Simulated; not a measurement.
# Interface traps by the conductance method, a continuum of levels: effects of single changes

MOS capacitor on an n-type substrate; psi is the band bending, negative in depletion; only majority carriers are counted. The traps exchange electrons with the conduction band; their admittance lies in parallel with Cd, and that pair in series with Cox and Rs. w = 2 pi f.

Parameters, values chosen for the exercise; band and dielectric values close to those of silicon:
```
symbol,value,unit,meaning
T,300,K,temperature
eps_r,11.5,,relative permittivity
Nd,1.4e16,cm^-3,donor density
EOT,1.6,nm,equivalent oxide thickness
ps,-0.278,V,band bending psi
sn,3.4e-15,cm^2,capture cross-section for electrons
vth,2.4e7,cm/s,thermal velocity
Dit,5.1e12,cm^-2 eV^-1,interface trap density
Rs,0,ohm cm^2,series resistance times area
```

Constants: q = 1.602176634e-19 C, kB = 1.380649e-23 J/K, Vt = kB T/q, eps0 = 8.8541878128e-14 F/cm where lengths are in cm. Results are converted to the units shown.

Each table varies one quantity; the others keep the values above.

## Sensitivity to the trap density

At the peak frequency, f = 7694.4 Hz. Cox = 3.9 eps0/EOT, LD = sqrt(eps0 eps_r Vt/(q Nd)), u = psi/Vt, Cd = (eps0 eps_r/(sqrt(2) LD)) |exp(u) - 1|/sqrt(exp(u) - u - 1); ns = Nd exp(u); tau = 1/(sn vth ns), Cit = q Dit (Dit per eV). With x = w tau: Gp/w = Cit ln(1 + x^2)/(2 x), Cp = Cd + Cit arctan(x)/x. Z = Rs + 1/(i w Cox) + 1/(Gp + i w Cp); the bridge reads 1/Z = Gm + i w Cm. Ignoring Rs: Gp/w = w Cox^2 Gm/[Gm^2 + w^2 (Cox - Cm)^2].

Sensitivity to the trap density:
```
Dit (cm^-2 eV^-1),Cit/Cox,Gp/w (nF/cm^2),Cm (nF/cm^2),Gm/w (nF/cm^2)
2e11,0.014847,12.893,81.984,11.933
4.4e11,0.032664,28.365,101.88,25.755
9.8e11,0.072752,63.178,145.91,54.965
2.2e12,0.16332,141.83,241.52,112.24
5e12,0.37118,322.33,439.86,207.31
1.1e13,0.81660,709.14,773.62,306.13
2.5e13,1.8559,1611.7,1234.0,334.22
5.6e13,4.1572,3610.2,1642.3,257.85
1.3e14,9.6507,8380.7,1911.9,149.30
```

Gp/w is proportional to Dit, while the reading Gm/w goes from 11.9 through a maximum of 334 (at Dit = 2.5e13 among the rows listed) to 149 nF/cm^2, as Dit^(0.98) between the first two rows and Dit^(-0.65) between the last two. Once Cit exceeds Cox the oxide limits the signal, and the extraction rests on the small difference Cox - Cm.

## The peak against band bending

The peak lies at x = 1.9803 with Gp/w = 0.40237 Cit. Dit and sn are taken as constant. The last column is the peak Gm/w reading at that frequency, Z = Rs + 1/(i w Cox) + 1/(Gp + i w Cp); the bridge reads 1/Z = Gm + i w Cm.

Result of one run:
```
ps (V),tau (s),peak frequency (Hz),Cd (nF/cm^2),Gm/w there (nF/cm^2)
-0.246,1.1880e-5,26531,72.017,209.22
```

What becomes of these results when the band bending psi ps is changed from -0.246 to -0.09 V, all else the same?

Result of the changed run:
```
ps (V),tau (s),peak frequency (Hz),Cd (nF/cm^2),Gm/w there (nF/cm^2)
-0.09,2.8452e-8,1.1077e7,128.53,200.81
```

The whole series:
```
ps (V),tau (s),peak frequency (Hz),Cd (nF/cm^2),Gm/w there (nF/cm^2)
-0.052,6.5425e-9,4.8173e7,170.12,194.93
-0.09,2.8452e-8,1.1077e7,128.53,200.81
-0.129,1.2861e-7,2.4506e6,104.41,204.34
-0.168,5.8138e-7,5.4212e5,89.484,206.57
-0.207,2.6280e-6,1.1993e5,79.370,208.10
-0.246,1.1880e-5,26531,72.017,209.22
-0.284,5.1662e-5,6100.7,66.510,210.07
-0.323,2.3353e-4,1349.6,61.993,210.77
-0.362,0.0010556,298.56,58.286,211.35
```

The peak frequency falls from 4.82e7 to 299 Hz, a decade for every 59.5 mV of band bending, since ns falls as exp(psi/Vt). A bridge working from 100 Hz to 1 MHz sees the peak in 6 of these 9 rows, a window of 0.238 eV. The height of Gp/w stays at 329 nF/cm^2, while the reading Gm/w rises from 195 to 211 nF/cm^2.

## Admittance against frequency

Same model as above.

Result of one run:
```
f (Hz),x,Gp/w (nF/cm^2),Cp (nF/cm^2),Cm (nF/cm^2),Gm/w (nF/cm^2),extracted Gp/w (nF/cm^2)
2500,0.6434,220.0,793.4,588.8,117.0,220.0
```

What becomes of these results when the signal frequency f is changed from 2500 to 1100 Hz, all else the same?

Result of the changed run:
```
f (Hz),x,Gp/w (nF/cm^2),Cp (nF/cm^2),Cm (nF/cm^2),Gm/w (nF/cm^2),extracted Gp/w (nF/cm^2)
1100,0.2831,111.3,863.6,618.9,56.68,111.3
```

The whole series:
```
f (Hz),x,Gp/w (nF/cm^2),Cp (nF/cm^2),Cm (nF/cm^2),Gm/w (nF/cm^2),extracted Gp/w (nF/cm^2)
110,0.02831,11.56,884.2,627.2,5.818,11.56
240,0.06177,25.19,883.4,626.9,12.68,25.19
520,0.1338,54.19,879.6,625.4,27.35,54.19
1100,0.2831,111.3,863.6,618.9,56.68,111.3
2500,0.6434,220.0,793.4,588.8,117.0,220.0
5400,1.390,316.2,624.1,505.5,187.8,316.2
12000,3.088,311.5,400.0,364.1,218.5,311.5
25000,6.434,237.9,247.2,240.6,189.7,237.9
55000,14.16,153.1,153.9,152.5,132.8,153.1
1.2e5,30.88,90.77,108.0,106.1,82.19,90.77
2.6e5,66.92,51.33,86.29,84.06,47.43,51.33
```

Gp/w goes from 11.6 through a maximum of 316 (at f = 5400 Hz among the rows listed) to 51.3 nF/cm^2; the exact peak is 329 nF/cm^2 at 7690 Hz. Cp falls from 884 towards Cd = 67.3 nF/cm^2 as the traps cease to follow. Among the rows the measured Gm/w is largest at 12000 Hz, above the peak of Gp/w, because Cox in series shortens the time constant.

A small program, `OMP_NUM_THREADS=1 python calculate.py 2030074 2030075 out.jsonl`; Intel Xeon 2.30GHz, shared host, one thread, about 0.01 s.
